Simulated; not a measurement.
Inside a calculation. Model: crystal pulling from the melt: segregation, interface stability, heat balance and point-defect regime. Computed by a small Python program that keeps every step. Command: `OMP_NUM_THREADS=1 python calculate.py 3026160 3026161 out.jsonl pull walk`. One thread of a shared host (Intel(R) Xeon(R) Processor @ 2.30GHz), about 0.01 s of CPU time with the checks. Intermediate numbers are printed to about 6 digits and carried at full precision; extremes and crossings named in words are read from the listed rows.

A dilute solute; steady pulling with a flat interface unless it is found unstable.

Inputs (values chosen for the exercise, modelled on boron in silicon):
```
quantity                         value          unit
equilibrium coefficient k0        0.76             -
initial melt concentration C0  2.7e+18        1/cm^3
diffusivity in the melt D      0.00029        cm^2/s
kinematic viscosity nu          0.0032        cm^2/s
crystal rotation                     2           rpm
pull rate V                        1.8        mm/min
gradient in the melt G_L            11          K/cm
solid conductivity k_S            21.4       W/(m K)
melt conductivity k_L             60.5       W/(m K)
latent heat per volume L          4200        J/cm^3
melting point T_m                 1685             K
interface energy gamma            0.44         J/m^2
frozen fraction g                 0.54             -
critical ratio xi_c               0.14  mm^2/(min K)
```

Loss from the melt surface: none.

Constants: k_B = 1.380649e-23 J/K.

## Boundary layer and effective coefficient

delta = 1.61 D^(1/3) nu^(1/6) omega^(-1/2), omega = 2 pi rpm/60; k_eff = k0/[k0 + (1 - k0) exp(-V delta/D)] (Burton, Prim and Slichter); the melt at the interface is enriched by k_eff/k0.

boundary layer delta = 893.897 micrometre

V delta/D = 0.924721

k_eff = 0.888687

enrichment at the interface = 1.16933

k_eff has moved 53.6 % of the way from k0 to 1. A 10 % ripple of V gives striations of 1.03 % in C_s, since d ln k_eff/d ln V = (1 - k_eff) V delta/D.

## Concentration at the frozen fraction g

Axial profile: C_s = k_eff C0 (1 - g)^(k_eff - 1); bulk melt C_L = C_s/k_eff. Usable fraction: the g at which C_s has changed by 30 % from its first value (0.99 at most).

C_s = 2.61609e+18 1/cm^3

C_L = 2.94377e+18 1/cm^3

usable fraction = 0.905296

C_s rises along the crystal.

## Heat balance and the ratio V/G

k_S G_S = k_L G_L + L V; the largest rate for this G_S, with G_L = 0, is k_S G_S/L. Voronkov: the crystal grows vacancy-rich if V/G_S > xi_c and interstitial-rich if below; at fixed G_L the neutral rate solves V = xi_c G_S(V).

gradient in the solid G_S = 89.9766 K/cm

largest rate = 2.75071 mm/min

V/G_S = 0.200052 mm^2/(min K)

neutral pull rate = 0.803190 mm/min

V/G_S is 1.43 xi_c: vacancies survive and can cluster into voids. Latent heat makes up 65 % of the flux.

## Constitutional supercooling

Liquidus slope per concentration (van 't Hoff): |m| = k_B T_m^2 (1 - k0)/L. Solute gradient at the interface: G_C = (V/D) C_s (1 - k0)/k0. Constitutional supercooling sets in when |m| G_C > G_L. Critical C_s from the equality.

|m| = 2.23998e-21 K cm^3

|m| G_C = 0.0191434 K/cm

critical C_s = 1.50323e+21 1/cm^3

ratio |m| G_C/G_L = 0.00174030

The interface is stable by this test, with a margin of 570. Caution: a critical C_s above 1e21 /cm^3 lies outside the dilute theory and, for most dopants in silicon, above the solubility.

## Morphological stability

Liquidus slope per concentration (van 't Hoff): |m| = k_B T_m^2 (1 - k0)/L. Solute gradient at the interface: G_C = (V/D) C_s (1 - k0)/k0. Constitutional supercooling sets in when |m| G_C > G_L. Mullins-Sekerka for a thick solute layer: a ripple of wave number w grows if S(w) = -Gam w^2 - G* + |m| G_C (w* - V/D)/(w* - (1 - k0) V/D) > 0, Gam = gamma T_m/L, G* = (k_S G_S + k_L G_L)/(k_S + k_L), w* = V/(2D) + sqrt((V/(2D))^2 + w^2). The critical C_s is that at which the maximum of S over w is zero.

critical C_s, Mullins-Sekerka = 4.59783e+21 1/cm^3

wavelength at onset = 324.177 micrometre

ratio to the constitutional value = 3.05863

The full theory allows 3.06 times more solute: the weighted gradient G* replaces G_L, and capillarity and lateral diffusion help. At g the interface is stable.

## Along the crystal

Axial profile: C_s = k_eff C0 (1 - g)^(k_eff - 1); bulk melt C_L = C_s/k_eff.

Axial profile:
```
g     C_s (1/cm^3)  C_s/C_s(0)  the same for k0, no loss  C_s over constitutional limit  C_s over Mullins-Sekerka limit
0.00   2.39946e+18     1.00000                   1.00000                     0.00159619                     5.21867e-04
0.20   2.45980e+18     1.02515                   1.05501                     0.00163634                     5.34992e-04
0.40   2.53985e+18     1.05851                   1.13043                     0.00168959                     5.52401e-04
0.60   2.65710e+18     1.10738                   1.24596                     0.00176759                     5.77904e-04
0.75   2.79982e+18     1.16686                   1.39474                     0.00186253                     6.08943e-04
0.85   2.96363e+18     1.23513                   1.57666                     0.00197150                     6.44572e-04
0.92   3.17843e+18     1.32465                   1.83340                     0.00211439                     6.91289e-04
0.97   3.54510e+18     1.47746                   2.32002                     0.00235832                     7.71038e-04
```

C_s changes by a factor 1.48 up to g = 0.97, against 2.32 for k0 without loss. Neither limit is reached.

Checks made by the program: the striation formula against a difference (relative difference below 1e-10).
